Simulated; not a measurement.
Short-period [001] superlattice in sp3s* tight binding: sweeps and comparisons. A value that a table varies takes the place of the one given here.

Planes alternate anion, cation along [001], a/4 apart; at zero in-plane momentum s, pz, s* form one block. All levels of A are shifted so that its Ev (lower root of [[Epa, Vxx], [Vxx, Epc]]) is 0, and those of B so that its Ev is -dEv. A monolayer is an anion plane and the cation plane above it; an anion between unlike cations takes the mean of the two anion levels; each bond takes the couplings of its cation. Block from an anion to the cation above: U with Vss/2 (s,s), Vsapc/2 (s,z), -Vscpa/2 (z,s), Vxx/2 (z,z), Vxapc/2 (s*,z), -Vpaxc/2 (z,s*); to the cation below: the same with the s-z and s*-z signs reversed. The cell of n + m monolayers is closed with the phase exp(2 pi i q). No spin-orbit coupling. In this block 2 (n + m) levels are filled.

For the two lowest empty levels at q = 0: energy, share of the cation weight on A, and Gamma character, the share of the cation amplitudes with Fourier index |j|/(n + m) < 1/4 along the stack (near 1: Gamma-like, near 0: folded from X).

Inputs chosen for the exercise (A near a published set for InP, B for GaP; the strain from their mismatch of about 7 % is left out; the results hold for these values, not for the real material):

| symbol | value | unit | meaning |
|---|---|---|---|
| pA | (-8.534, 0.876, -1.483, 4.054, 8.269, 7.063, -5.346, 1.885, 4.23, 2.23, 5.587, 3.453, 4.473) | eV | order Esa, Epa, Esc, Epc, Exa, Exc, Vss, Vxx, Vxy, Vsapc, Vscpa, Vxapc, Vpaxc |
| pB | (-8.107, 1.126, -2.2, 4.116, 8.514, 7.206, -7.465, 2.157, 5.132, 4.285, 6.316, 4.667, 5.102) | eV | the same for B |
| dEv | 0.34 | eV | valence offset: Ev(B) lies this far below Ev(A) |
| a | 5.865 | angstrom | lattice constant, taken common; strain is left out |
| nw | 15 |  | monolayers of A |
| n2 | 9 |  | monolayers of A |
| m2 | 5 |  | monolayers of B |

## Equal layers of growing thickness

n = m.

Lowest empty levels:

| n = m | layer (angstrom) | E1 (eV) | on A | Gamma | E2 (eV) | on A | Gamma |
|---|---|---|---|---|---|---|---|
| 2 | 5.9 | 1.8354 | 0.72 | 0.91 | 2.1664 | 0.37 | 0.00 |
| 3 | 8.8 | 1.7982 | 0.78 | 0.99 | 2.1278 | 0.20 | 0.00 |
| 4 | 11.7 | 1.7535 | 0.82 | 0.99 | 2.0956 | 0.11 | 0.00 |
| 6 | 17.6 | 1.6676 | 0.90 | 0.99 | 2.0560 | 0.04 | 0.00 |
| 8 | 23.5 | 1.6008 | 0.94 | 1.00 | 2.0288 | 0.88 | 0.98 |
| 10 | 29.3 | 1.5534 | 0.96 | 1.00 | 1.8958 | 0.91 | 0.99 |
| 12 | 35.2 | 1.5200 | 0.97 | 1.00 | 1.8014 | 0.93 | 0.99 |
| 14 | 41.1 | 1.4959 | 0.98 | 1.00 | 1.7316 | 0.95 | 1.00 |
| 18 | 52.8 | 1.4646 | 0.99 | 1.00 | 1.6365 | 0.97 | 1.00 |

The lowest level is Gamma-like on all rows: the X levels of both layers lie too high to be reached. At n = 18 the lowest level lies 0.069 eV above the lowest bulk edge of the two crystals, with 99 % of its cation weight on A.

## Miniband width against barrier thickness

nw monolayers of A and m of B; lowest empty level at q = 0 and q = 1/2. The decay constant is ln(width(4)/width(6)) over two monolayers, each a/2 thick.

Lowest miniband:

| m | E(q = 0) (eV) | E(q = 1/2) (eV) | width (meV) | Gamma character |
|---|---|---|---|---|
| 1 | 1.4372 | 1.5205 | 83.318 | 1.00 |
| 2 | 1.4582 | 1.5088 | 50.568 | 1.00 |
| 3 | 1.4700 | 1.5007 | 30.744 | 1.00 |
| 4 | 1.4766 | 1.4954 | 18.755 | 1.00 |
| 5 | 1.4805 | 1.4920 | 11.450 | 1.00 |
| 6 | 1.4829 | 1.4899 | 6.991 | 1.00 |
| 8 | 1.4851 | 1.4877 | 2.607 | 1.00 |

decay constant = 0.1683 1/angstrom

The width falls from 83.3 to 2.61 meV, as exp(-kappa d) with kappa = 0.168 1/angstrom, which stands for the decay constant of the barrier at this energy: each monolayer costs a factor 1.64. The level at q = 0 rises by 48 meV towards that of a single well.

## What each change does

A cell with n = n2 and m = m2. Each row changes one parameter from the base and keeps the others.

Results:

| case | E1 (eV) | A share 1 | Gamma 1 | E2 (eV) | A share 2 | Gamma 2 |
|---|---|---|---|---|---|---|
| base | 1.5624 | 0.95 | 1.00 | 1.9800 | 0.92 | 0.99 |
| n2 = 11 | 1.5253 | 0.96 | 1.00 | 1.8655 | 0.95 | 1.00 |
| m2 = 7 | 1.5716 | 0.95 | 1.00 | 1.9631 | 0.91 | 0.99 |
| dEv = 0.44 eV | 1.5549 | 0.94 | 1.00 | 1.9639 | 0.68 | 0.75 |

The largest shifts from the base row, up to three for each result and ties (the steps differ in size, so this ranks the rows, not the parameters). E1 (eV): n2 -0.0371, m2 +0.0092, dEv -0.0075. A share 1: n2 +0.02, dEv -0.01; unchanged at the printed digits by m2. Gamma 1: unchanged at the printed digits by n2, m2 and dEv. E2 (eV): n2 -0.1146, m2 -0.0169, dEv -0.0161. A share 2: dEv -0.25, n2 +0.02, m2 -0.01. Gamma 2: dEv -0.25, n2 +0.00; unchanged at the printed digits by m2.

Run: a small program, `OMP_NUM_THREADS=1 python calculate.py 1452091 1452092 out.jsonl`; Intel(R) Xeon(R) Processor @ 2.30GHz, one thread, shared host; about 0.4 s of CPU time with all checks.
